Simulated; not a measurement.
Competing polymorphs of an oxide film: bulk, surface, grain-boundary, dopant and field terms. Changing the width sigma of ln R. Computed by a small Python program. Command: `OMP_NUM_THREADS=1 python calculate.py 3017978 3017979 out.jsonl polymorph sweep`. One thread of a shared host (Intel(R) Xeon(R) Processor @ 2.30GHz), about 0.01 s of CPU time with the checks.

Phases: monoclinic m (reference), polar orthorhombic o, tetragonal t. Free energies per formula unit (f.u.); 1 J/m^2 x angstrom^3/nm = 6.241509 meV.

Inputs (values chosen for the exercise, of the order of those of hafnia and zirconia):

| quantity | value | unit |
|---|---|---|
| energy of the polar phase o over m | 73.3 | meV/f.u. |
| energy of the tetragonal phase t over m | 155 | meV/f.u. |
| entropy of o over m | 0.004 | meV/(f.u. K) |
| entropy of t over m | 0.067 | meV/(f.u. K) |
| surface energy of m | 3.43 | J/m^2 |
| surface energy of o | 3.06 | J/m^2 |
| surface energy of t | 2.94 | J/m^2 |
| grain-boundary energy over surface energy | 0.56 | - |
| volume per formula unit Omega | 33.3 | angstrom^3 |
| film thickness h | 23 | nm |
| grain radius R | 19 | nm |
| temperature T | 300 | K |
| dopant content x | 5.5 | % |
| shift of o per % of dopant | -5.3 | meV/f.u. |
| shift of t per % of dopant | -17 | meV/f.u. |
| interlayer thickness (SiO2) | 0.41 | nm |

Geometry: columnar grains in a film.

permittivities of m, o, t: 19  25  36

Method:
- Bulk term b = H - T S + (shift) x, zero for m. The undoped bulk turns from m to t at T = H_t/S_t.
- With G = b + gamma Omega A (b the bulk free energy per formula unit, A the area per volume), two phases i, j cross at A_ij = (b_j - b_i)/(Omega (gamma_i - gamma_j)); o has a window only if A_mo < A_ot.
- Grain radii are log-normal by volume with median R and width sigma; the share with A above A* is that with radius below R*, R* = f_b/(A* - 2/h) (all grains if A* <= 2/h), share = (1/2) erfc[-ln(R*/R)/(sqrt 2 sigma)]. Effective permittivity of a layer of thickness h built of such grains, taken in parallel: sum of share x eps; EOT = interlayer + 3.9 h/eps.

One run for each value:

| width sigma of ln R | share of o | effective permittivity |
|---|---|---|
| 0.1 | 0 | 19.000 |
| 0.2 | 0 | 19.000 |
| 0.3 | 0 | 19.000 |
| 0.4 | 0 | 19.000 |
| 0.5 | 0 | 19.000 |
| 0.6 | 0 | 19.001 |
| 0.7 | 0 | 19.006 |
| 0.8 | 0 | 19.025 |

What does the table show?

Over the rows, share of o does not change; effective permittivity rises from 19.000 to 19.025, flat over part of the range.

Extremes, crossings and ranges named in words are read from the listed rows.
